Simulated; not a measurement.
WKB tunnelling through a gate dielectric with a two-band (Franz) dispersion: sweeps and comparisons. A value that a table varies takes the place of the one given here.

At depth x the conduction edge lies u(x) = phi - V x/t above the electron. Parabolic: kappa = sqrt(m u/c). Franz: kappa = sqrt(m u (1 - u/Eg)/c), which vanishes at both band edges. c = hbar^2/2m0. T = exp(-2 integral of kappa dx) over the region u > 0; no image force, no prefactor, zero transverse momentum. The region ends at x_e = min(t, phi t/V); x_e < t is the Fowler-Nordheim regime.

Constants: hbar^2/2m0 = 3.80998211 eV angstrom^2.

Inputs chosen for the exercise (of the size used for SiO2 on silicon; not measured data):
- Eg = 9.3 eV (gap of the dielectric)
- phi = 2.91 eV (barrier above the electron energy at the emitter)
- m = 0.5 m0 (mass at the conduction edge)
- V = 3.8 V (voltage across the layer)
- t = 26 angstrom (thickness)
- EOT = 12 angstrom (equivalent oxide thickness)

## Thickness

The same voltage across layers of other thickness. The last column is the thickness that changes T by a factor of ten, ln(10)/(2 I/t).

Transmission:

| t (angstrom) | field (MV/cm) | T parabolic | T Franz | angstrom per decade, Franz |
|---|---|---|---|---|
| 8 | 47.50 | 0.00642 | 0.0106 | 4.054 |
| 10 | 38.00 | 0.00182 | 0.00341 | 4.054 |
| 12 | 31.67 | 0.000515 | 0.00110 | 4.054 |
| 15 | 25.33 | 7.75e-05 | 0.000200 | 4.054 |
| 20 | 19.00 | 3.31e-06 | 1.17e-05 | 4.054 |
| 25 | 15.20 | 1.41e-07 | 6.81e-07 | 4.054 |
| 30 | 12.67 | 6.01e-09 | 3.98e-08 | 4.054 |
| 40 | 9.50 | 1.09e-11 | 1.36e-10 | 4.054 |

At fixed voltage the exponent is proportional to t: T falls tenfold for each 4.05 angstrom. The ratio of Franz to parabolic grows with t, from 1.66 at 8 to 12.4 at 40 angstrom. V exceeds phi, so every row is in the Fowler-Nordheim regime. Fields above about 12 MV/cm (7 of the rows) are past breakdown; those rows are an exercise.

## Voltage

The same layer at other voltages.

Exponents 2 I and transmission:

| V (V) | shape | x_e (angstrom) | 2 I parabolic | 2 I Franz | T Franz |
|---|---|---|---|---|---|
| 0.25 | trapezoid | 26.00 | 31.434 | 26.308 | 3.76e-12 |
| 0.50 | trapezoid | 26.00 | 30.712 | 25.942 | 5.42e-12 |
| 1.00 | trapezoid | 26.00 | 29.191 | 25.088 | 1.27e-11 |
| 1.50 | trapezoid | 26.00 | 27.543 | 24.048 | 3.60e-11 |
| 2.00 | trapezoid | 26.00 | 25.720 | 22.769 | 1.29e-10 |
| 3.00 | triangle | 25.22 | 20.780 | 18.705 | 7.53e-09 |
| 4.00 | triangle | 18.91 | 15.585 | 14.029 | 8.08e-07 |
| 5.00 | triangle | 15.13 | 12.468 | 11.223 | 1.34e-05 |
| 6.00 | triangle | 12.61 | 10.390 | 9.352 | 8.68e-05 |

While the barrier is a trapezoid T rises by a factor 34.4 from 0.25 to 2 V. Beyond V = phi = 2.91 V the path shortens and the exponent falls as 1/V: from 4 to 6 V it goes from 14.03 to 9.35, the ratio 0.667 = 4/6. The last row means 23.1 MV/cm; rows above about 12 MV/cm are past breakdown.

## Which dielectric leaks least at equal capacitance

Dielectrics, values chosen for the exercise:

| layer | Eg (eV) | phi (eV) | m (m0) | eps |
|---|---|---|---|---|
| A (AlN-like) | 6 | 1.69 | 0.36 | 8.3 |
| B (La2O3-like) | 6.2 | 2.35 | 0.25 | 28.7 |
| C (HfO2-like) | 5.7 | 1.56 | 0.2 | 21.7 |
| D (Si3N4-like) | 5 | 2.06 | 0.44 | 7.3 |
| E (Al2O3-like) | 6.9 | 2.18 | 0.32 | 8.5 |

Each layer has t = EOT eps/3.9. The figure of merit is eps sqrt(m phi), which sets the exponent at low voltage.

At equal EOT:

| layer | t (angstrom) | eps sqrt(m phi) | 2 I Franz | T |
|---|---|---|---|---|
| A (AlN-like) | 25.54 | 6.47 | 5.51 | 0.00404 |
| B (La2O3-like) | 88.31 | 22.00 | 25.08 | 1.28e-11 |
| C (HfO2-like) | 66.77 | 12.12 | 9.55 | 7.10e-05 |
| D (Si3N4-like) | 22.46 | 6.95 | 6.85 | 0.00106 |
| E (Al2O3-like) | 26.15 | 7.10 | 7.70 | 0.000454 |

B (La2O3-like) leaks least and A (AlN-like) most, 8.5 decades apart. The figure of merit gives the same order. V exceeds phi in 5 of the layers, whose barriers are then triangular, so the low-voltage merit does not apply to them. In an SiO2 layer of this EOT the field would be 32 MV/cm, above the breakdown field of thick films.

## What each parameter does

Exponents 2 I in closed form. Each row changes one parameter from the base and keeps the others.

Results:

| case | 2 I parabolic | 2 I Franz | log10 T Franz |
|---|---|---|---|
| base | 16.406 | 14.767 | -6.413 |
| Eg = 8.37 eV | 16.406 | 14.571 | -6.328 |
| phi = 2.619 eV | 14.007 | 12.757 | -5.540 |
| m = 0.55 m0 | 17.206 | 15.488 | -6.726 |
| t = 28.6 angstrom | 18.046 | 16.244 | -7.055 |
| V = 3.42 V | 18.228 | 16.408 | -7.126 |

The largest shifts from the base row, up to three for each result and ties (the steps differ in size, so this ranks the rows, not the parameters). 2 I parabolic: phi -2.398, V +1.823, t +1.641; unchanged at the printed digits by Eg. 2 I Franz: phi -2.010, V +1.641, t +1.477. log10 T Franz: phi +0.873, V -0.713, t -0.641. The exponent is linear in t and goes as sqrt(m); Eg enters the two-band form alone.

Computed by a small Python program: `OMP_NUM_THREADS=1 python calculate.py 1452797 1452798 out.jsonl` (the numbers bound the seed that draws the inputs); one thread of a shared host (Intel(R) Xeon(R) Processor @ 2.30GHz), about 0.01 s for the whole set of steps.
